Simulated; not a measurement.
p-channel MOS with a buried SiGe layer: buried and surface channels: one step of the calculation.

Gate, insulator, undoped silicon cap (tc), undoped SiGe layer (tw), n-type body with full ionisation. One permittivity for all semiconductor layers. u is the upward band bending at the top of the SiGe layer, where the buried holes p2 sit as a sheet; the surface holes p1 sit at the insulator. Each sheet is one two-dimensional band: p = D Vt ln(1 + exp(eta)), D = m m0 q/(pi hbar^2). E0 = Eg - Vt ln(Nc/Nd) is the height of the Fermi level above the valence edge in the neutral body. Cox = eps0 eox/tox.

Question. New u. Depletion below the SiGe: u - Vt = q Nd W^2/(2 eps0 eps_r) + q Nd W tw/(eps0 eps_r); N_dep = Nd W; eta2 = (u + kv x - Eq - E0)/Vt; us = u + q (N_dep + p2) tc/(eps0 eps_r); eta1 = (us - Eq - E0)/Vt; Vg = Vfb - us - q (N_dep + p1 + p2)/Cox. Newton step u(new) = u - (Vg(u) - Vg)/s, s = dVg/du by central differences over 1e-6 V.

Parameters, values chosen for the exercise; band and dielectric values close to those of silicon: temperature T = 350 K; band gap Eg = 1.11 eV; relative permittivity eps_r = 11.6; conduction-band density of states at T Nc = 3.54e19 cm^-3; relative permittivity of the gate insulator (close to silicon nitride) eox = 7.69; insulator thickness tox = 9.7 nm; donor density of the body below the channel Nd = 3.6e16 cm^-3; flat-band voltage Vfb = 0.36 V; germanium fraction of the buried layer x = 0.17; valence-band offset per unit of x kv = 0.76 eV; silicon cap thickness tc = 4.9 nm; thickness of the SiGe layer tw = 11 nm; density-of-states mass of holes at the surface m1 = 0.49 m0; density-of-states mass of holes in the SiGe m2 = 0.37 m0; quantisation energy, taken equal in both channels Eq = 0.02 eV; gate voltage Vg = -0.93 V.

Constants: q = 1.602176634e-19 C, kB = 1.380649e-23 J/K, hbar = 1.054571817e-34 J s, m0 = 9.1093837015e-31 kg, Vt = kB T/q, eps0 = 8.8541878128e-14 F/cm where lengths are in cm. Results are converted to the units shown.

u at the start = 0.8 V

Find: W; N_dep; p2; us; p1; Vg(u); s; u after iteration 1.

Answer.

W = 154.95 nm
N_dep = 5.5781e11 cm^-2
p2 = 3.8066e12 cm^-2
us = 1.1336 V
p1 = 4.3283e13 cm^-2
Vg(u) = -11.649 V
s = -383.19
u after iteration 1 = 0.77203 V

Range of the model: Fixed quantisation energies and sheet charges are rough: real levels rise with the field, and thin caps let the two channels merge.

Numbers from a small program (`OMP_NUM_THREADS=1 python calculate.py 2042079 2042080 out.jsonl`; about 0.02 s on one thread of a shared Intel Xeon 2.30GHz).
